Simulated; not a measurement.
# MOS capacitor with interface traps: C-V stretch-out, conductance peak and subthreshold swing, step by step

A worked calculation. Computed by a small Python program that keeps every step. Command: `OMP_NUM_THREADS=1 python calculate.py 3024913 3024914 out.jsonl mostraps walk`. One thread of a shared host (Intel(R) Xeon(R) Processor @ 2.30GHz), about 0.01 s of CPU time with the checks. Intermediate numbers are printed to about 6 digits and carried at full precision; extremes and crossings named in words are read from the listed rows.

Energies at the interface are counted from the valence band. psi > 0 means bending towards depletion, so the surface potential is +psi. Boltzmann statistics, full ionisation, no quantum confinement. Traps are neutral when filled up to E_n, with a sharp (zero-temperature) occupation.

Inputs (values chosen for the exercise, modelled on InP, with an insulator like HfO2):
```
quantity                              value         unit
gap E_g                                1.34           eV
electron mass m_e                    0.0776          m_0
valleys M_c                               1            -
hole mass m_h                         0.607          m_0
dielectric constant eps_s              12.5            -
doping N                            5.7e+17        cm^-3
insulator constant eps_ox              21.5            -
insulator thickness t_ox                4.8           nm
work-function difference phi_ms      -0.038            V
fixed charge N_f                    4.4e+11        cm^-2
trap density D_0                    1.6e+12  cm^-2 eV^-1
neutrality level E_n                  0.718           eV
capture cross-section sigma           2e-16         cm^2
band bending towards depletion psi     0.45            V
temperature T                           200            K
edge density D_1                    5.2e+13  cm^-2 eV^-1
tail width w                          0.057           eV
```

Substrate: p-type. Trap spectrum: U-shaped.

Constants: m_0 = 9.1093837015e-31 kg; k_B = 1.380649e-23 J/K; h = 6.62607015e-34 J s; k_B = 8.617333262e-05 eV/K; eps_0 = 8.8541878128e-12 F/m; e = 1.602176634e-19 C.

## Substrate and insulator

N_c = 2 M_c (2 pi m_e k_B T/h^2)^(3/2) and N_v = 2 (2 pi m_h k_B T/h^2)^(3/2), masses in units of m_0. n_i = sqrt(N_c N_v) exp(-E_g/2 k_B T); E_F = k_B T ln(N_v/N); phi_B = (k_B T/e) ln(N/n_i); L_D = sqrt(eps_s eps_0 k_B T/(e^2 N)); C_ox = eps_ox eps_0/t_ox.

k_B T = 0.0172347 eV

n_i = 18.0703 cm^-3

bulk E_F = 0.0418409 eV

phi_B = 0.654747 V

Debye length L_D = 4.57023 nm

C_ox = 3.96594 microF/cm^2

effective density of states of the majority band = 6.45979e+18 cm^-3

Caution: the bulk E_F lies within 3 k_B T of the majority band, where the dopants may be only partly ionised.

## Charges at the given band bending

With u = psi/k_B T and r = (n_i/N)^2: F = sqrt(exp(-u) + u - 1 + r (exp(u) - u - 1)); Q_s = -sign(u) sqrt(2) eps_s eps_0 (k_B T/e) F/L_D; C_s = (eps_s eps_0/(sqrt(2) L_D)) |1 - exp(-u) + r (exp(u) - 1)|/F; at high frequency, below strong inversion, the terms in r are dropped. D(E) = D_0 + D_1 [exp(-E/w) + exp(-(E_g - E)/w)]. E_F at the interface is E_s = E_F + psi; Q_it = -e int from E_n to E_s of D(E) dE; C_it = e D(E_s) (per volt); V_G = phi_ms + psi - (Q_s + Q_it + e N_f)/C_ox.

E_s = 0.491841 eV

Q_s = -0.295776 microC/cm^2

C_s = 0.341728 microF/cm^2

C_s at high frequency = 0.341728 microF/cm^2

D(E_s) = 1.60932e+12 cm^-2 eV^-1

Q_it = 0.0580673 microC/cm^2

C_it = 0.257841 microF/cm^2

gate voltage V_G = 0.454162 V

The traps hold positive charge because E_s lies below E_n. Caution: traps deeper than about 24 k_B T and minority carriers reach equilibrium slowly or not at all, so the charges here are limits for very slow sweeps.

## Capacitances, high-low extraction and swing

C_LF = [1/C_ox + 1/(C_s + C_it)]^-1; C_HF = [1/C_ox + 1/C_s(HF)]^-1; high-low estimate D = [(1/C_LF - 1/C_ox)^-1 - (1/C_HF - 1/C_ox)^-1]/e; stretch-out |dV_G/d psi| = 1 + (C_s + C_it)/C_ox; swing factor at this bending (the subthreshold swing when psi lies between phi_B and 2 phi_B) S = ln(10) (k_B T/e)(1 + (C_s(HF) + C_it)/C_ox).

C_LF = 0.520831 microF/cm^2

C_HF = 0.314619 microF/cm^2

high-low estimate of D = 1.60932e+12 cm^-2 eV^-1

stretch-out = 1.15118

swing factor S = 45.6837 mV/decade

The traps add 2.58 mV/decade to the swing, whose thermal limit is 39.7; psi is below phi_B, so S is not yet the subthreshold swing of a transistor.

## Conductance peak

v = sqrt(3 k_B T/m) with the majority mass; surface density n_s = N exp(-psi/k_B T); tau = 1/(sigma v n_s); for a continuum of levels G_p/omega = C_it ln(1 + omega^2 tau^2)/(2 omega tau), which peaks at omega tau = 1.98, the frequency 1.98/(2 pi tau); potential fluctuations are left out.

v = 1.22399e+07 cm/s

n_s = 2.60840e+06 cm^-3

trap time constant = 156.609 s

peak frequency = 0.00201218 Hz

peak of G_p/omega = 0.103748 microF/cm^2

The peak lies below 100 Hz: these traps are too slow for the usual window and need a higher temperature.

## The C-V curve with and without traps

C/C_ox = 1/(1 + C_ox/(C_s + C_it)) at low frequency; without traps C_it = Q_it = 0; the high-frequency column uses C_s(HF) alone.

Along the curve:
```
psi (V)  E_s (eV)   V_G (V)  V_G, no traps (V)  C_LF/C_ox  C_LF/C_ox, no traps  C_HF/C_ox  D (cm^-2 eV^-1)
0.00862   0.05046  -0.13485           -0.04230   0.592150             0.342317   0.342317      2.30552e+13
0.19600   0.23784   0.15527            0.18816   0.187703             0.118216   0.118216      2.40139e+12
0.38200   0.42384   0.37561            0.39469   0.137731             0.085801   0.085801      1.63067e+12
0.56700   0.60884   0.58822            0.59528   0.123684             0.071020   0.071020      1.60133e+12
0.75300   0.79484   0.79944            0.79447   0.115725             0.061987   0.061987      1.60370e+12
0.93800   0.97984   1.00815            0.99101   0.113079             0.055778   0.055778      1.69373e+12
1.12000   1.16184   1.21722            1.18328   0.174141             0.051215   0.051214      3.88335e+12
```

The same range of bending takes 1.352 V with traps and 1.226 V without: a stretch-out of 10.3 %. The minimum of C_LF/C_ox among these rows rises from 0.051 to 0.113. Fixed charge shifts both curves rigidly by -0.018 V, while the shift from trap charge changes sign where E_s passes E_n. Caution: with a gap of more than 50 k_B T deep traps and minority carriers reach equilibrium slowly or not at all, so this curve is a limit for very slow sweeps.

Checks made by the program: C_s against a finite difference of Q_s (relative difference below 1e-10); C_it against a finite difference of Q_it (relative difference below 1e-10).
